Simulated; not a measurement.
Diffusion-limited precipitation (Ham) of oxygen in silicon, with curvature and internal gettering. Changing the temperature T. Computed by a small Python program. Command: `OMP_NUM_THREADS=1 python calculate.py 3002389 3002390 out.jsonl oxyprecip sweep`. One thread of a shared host (Intel(R) Xeon(R) Processor @ 2.30GHz), about 0.03 s of CPU time with the checks.

N equal spheres grow from a supersaturated solution; each draws the steady flux of an isolated sphere, and the matrix concentration C falls as they grow.

Inputs (values chosen for the exercise, modelled on interstitial oxygen and iron in Czochralski silicon):

| quantity | value | unit |
|---|---|---|
| oxygen concentration C0 | 8.4e+17 | 1/cm^3 |
| solubility prefactor | 9e+22 | 1/cm^3 |
| solubility energy | 1.52 | eV |
| diffusion prefactor | 0.14 | cm^2/s |
| diffusion energy | 2.51 | eV |
| oxygen density in the precipitate C_p | 4.6e+22 | 1/cm^3 |
| interface energy gamma | 0.3 | J/m^2 |
| precipitate density N | 1.4e+11 | 1/cm^3 |
| starting radius r0 | 3.1 | nm |
| time t | 10 | h |

Constants: k_B = 8.617333262e-05 eV/K; k_B = 1.380649e-23 J/K.

Method:
- C* and D are prefactor x exp(-energy/(k_B T)); S = C0/C*; capillary length l = 2 gamma/(C_p k_B T); critical radius r_c = l/ln S (strain ignored).
- Temperatures in kelvin are T(C) + 273.15.
- dr/dt = D (C - C* exp(l/r))/(C_p r), C = C0 - (4 pi/3) N C_p (r^3 - r0^3), integrated adaptively (tolerance 1e-10); oxygen precipitated = C0 - C, its share of the excess = (C0 - C)/(C0 - C*).

One run for each value:

| temperature T (C) | oxygen precipitated (1/cm^3) | radius r (nm) | supersaturation S | critical radius r_c (nm) |
|---|---|---|---|---|
| 700 | 2.4175e+14 | 3.384 | 6.9480e+02 | 0.1484 |
| 750 | 1.1775e+15 | 4.188 | 2.8653e+02 | 0.1632 |
| 800 | 5.8306e+15 | 6.265 | 1.2833e+02 | 0.1813 |
| 850 | 2.8964e+16 | 10.334 | 6.1738e+01 | 0.2040 |
| 900 | 1.2770e+17 | 16.826 | 3.1613e+01 | 0.2332 |
| 1000 | 6.8410e+17 | 29.391 | 9.7045e+00 | 0.3265 |
| 1050 | 6.8922e+17 | 29.464 | 5.7491e+00 | 0.4082 |
| 1100 | 5.9671e+17 | 28.084 | 3.5382e+00 | 0.5445 |
| 1150 | 4.5743e+17 | 25.706 | 2.2531e+00 | 0.8172 |
| 1200 | 2.5474e+17 | 21.159 | 1.4794e+00 | 1.6374 |

Give the missing row, temperature T (C) = 950.

Computed row:
```
temperature T (C)  oxygen precipitated (1/cm^3)  radius r (nm)  supersaturation S  critical radius r_c (nm)
950                                  4.0292e+17         24.644         1.7098e+01                    0.2721
```

Interpolating between the two neighbouring rows (linearly) misses most in supersaturation S, by 21 %. Over the rows, oxygen precipitated (1/cm^3) goes from 2.42e14 through a maximum among these rows, 6.89e17 at 1050, to 2.55e17; radius r (nm) goes from 3.38 through a maximum among these rows, 29.5 at 1050, to 21.2; supersaturation S falls from 695 to 1.48. Diffusion speeds up with T while the supersaturation shrinks.

Caution (rows 700, 750, 800, 850, 900, 950, 1000): a critical radius of a few angstrom is a cluster of a few atoms, where a continuum interface energy is only a guide.

Extremes, crossings and ranges named in words are read from the listed rows.
